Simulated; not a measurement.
# Changing the electrical oxide thickness t

Model: thermal, flicker and telegraph noise of a field-effect transistor. Computed by a small Python program. Command: `OMP_NUM_THREADS=1 python calculate.py 3024339 3024340 out.jsonl noise sweep`. One thread of a shared host (Intel(R) Xeon(R) Processor @ 2.30GHz), about 0.01 s of CPU time with the checks.

Strong inversion, threshold roll-off and channel-length modulation left out; noise sources are uncorrelated and are given as one-sided spectral densities.

Inputs (values chosen for the exercise, modelled on a high-k silicon transistor): width W = 0.079 micrometre; length L = 22 nm; mobility mu = 420 cm^2/(V s); saturation velocity v_s = 0.92 1e7 cm/s; overdrive V_ov = 0.48 V; thermal noise factor gamma = 1.2; oxide trap density N_t = 7.1e+16 1/(eV cm^3); oxide barrier phi = 2.2 eV; oxide mass m_ox = 0.45 m_0; frequency f = 200 Hz; temperature T = 300 K.

Operating region: saturation. Flicker model: number fluctuation.

Constants: eps_0 = 8.8541878128e-12 F/m; hbar = 1.054571817e-34 J s; m_0 = 9.1093837015e-31 kg; e = 1.602176634e-19 C; k_B = 8.617333262e-05 eV/K; k_B = 1.380649e-23 J/K.

Method:
- C_ox = 3.9 eps_0/t; V_c = 2 v_s L/mu; I = W C_ox v_s V_ov^2/(V_ov + V_c); g_m = W C_ox v_s V_ov (V_ov + 2 V_c)/(V_ov + V_c)^2; g_d0 = mu C_ox (W/L) V_ov.
- Tunnelling length lambda = hbar/(2 sqrt(2 m_ox phi)); flat-band noise S_Vfb = e^2 k_B T lambda N_t/(W L C_ox^2 f). S_I = g_m^2 S_Vfb.
- Thermal: S_I = 4 k_B T gamma g_d0; input-referred S_V = S_I/g_m^2; corner f_c where flicker equals thermal.
- Total input noise from 1 Hz to f_c: sqrt(S_V,thermal [f_c ln(f_c/1 Hz) + f_c - 1 Hz]).
- Active traps per decade of time constant: N_dec = N_t k_B T W L lambda ln(10); a single trap at the interface shifts the threshold by e/(W L C_ox) and the current by g_m times that; tunnelling depth for frequency f, z = lambda ln(1/(2 pi f tau_0)), tau_0 = 1e-10 s.

One run for each value; columns: (1) electrical oxide thickness t (nm); (2) S_Vfb (V^2/Hz); (3) corner frequency f_c (Hz); (4) input-referred thermal noise (nV/sqrt(Hz)); (5) threshold step of one trap (mV):
```
(1)         (2)        (3)    (4)    (5)
1.0   1.115e-11  2.670e+06  28.90   2.67
1.4   2.185e-11  3.739e+06  34.19   3.74
1.9   4.025e-11  5.074e+06  39.83   5.07
2.7   8.128e-11  7.210e+06  47.48   7.21
3.7   1.526e-10  9.881e+06  55.59   9.88
5.2   3.015e-10  1.389e+07  65.90  13.88
7.2   5.780e-10  1.923e+07  77.54  19.22
10.0  1.115e-09  2.670e+07  91.38  26.70
```

What does the table show?

Over the rows, S_Vfb (V^2/Hz) rises from 1.12e-11 to 1.12e-9 (exponent d ln y / d ln x about 2.0 throughout); corner frequency f_c (Hz) rises from 2.67e6 to 2.67e7 (exponent d ln y / d ln x about 1.0 throughout); input-referred thermal noise (nV/sqrt(Hz)) rises from 28.9 to 91.4 (exponent d ln y / d ln x about 0.50 throughout).

Caution (all rows): fewer than one trap per decade of time constant is active, so one device shows telegraph steps and the 1/f law is only a mean over many devices. Caution (rows 1.00, 1.40): the probed depth exceeds the electrical oxide thickness, so in a plain SiO2 film traps would exchange with the gate and the 1/f law flattens.
